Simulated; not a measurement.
Monte Carlo simulation of one carrier in a uniform electric field: one step, computed by a small program.

The force e F acts along +z. Flights end at the constant total rate Gamma; the part of Gamma that the real rates do not fill is self-scattering, which leaves k unchanged. One valley, no impurities and no intervalley scattering.

Problem. Flight 1. Kane band: hbar^2 k^2/(2 m) = E (1 + alpha E), speed v = hbar k/(m (1 + 2 alpha E)), states per spin, volume and energy g(E) = m k (1 + 2 alpha E)/(2 pi^2 hbar^2); overlap factors are set to 1. Masses are multiplied by m_0 and all formulas are in SI units. Flight: t = -ln(r1)/Gamma; k_z grows by e F t/hbar; E follows from the band; dz = (E_end - E_start)/(e F). Use row 1 of the random numbers.

Inputs (values chosen for the exercise, modelled on InP):
```
quantity                 value   unit
effective mass m        0.0765    m_0
non-parabolicity alpha    0.87   1/eV
lattice temperature T       77      K
electric field F          0.21  kV/cm
```

Crystal: polar. Band: Kane.

starting wave vector (1/nm): 0.083  0.18  -0.02

Random numbers (0.02 to 0.98, from up to 60 sets tried for early real events), one row a flight:
```
       r1      r2      r3      r4
1  0.6256  0.6006  0.7759  0.9419
2  0.7157  0.5704  0.7365  0.9575
3  0.2149  0.8785  0.3586  0.1348
4  0.7763  0.6648  0.8156  0.2477
5  0.0636  0.6774  0.1456  0.0716
6  0.3624  0.5703  0.3868  0.7212
7  0.3021  0.0745  0.3408  0.8044
```

Gamma = 14.73417 1e12/s

Constants: e = 1.602176634e-19 C; hbar = 1.054571817e-34 J s; m_0 = 9.1093837015e-31 kg.

Give: flight time t; k at the end of the flight; energy at the end; displacement dz.

Solution.

flight time t = 31.834 fs

k at the end of the flight (1/nm): 0.08300  0.18000  -0.01898

energy at the end = 19.419 meV

displacement dz = -0.90831 nm

Time and hardware: the run behind this took 2.5 s of wall time on one thread of Intel Xeon at 2.3 GHz. The host was shared with other jobs, which can slow a run.
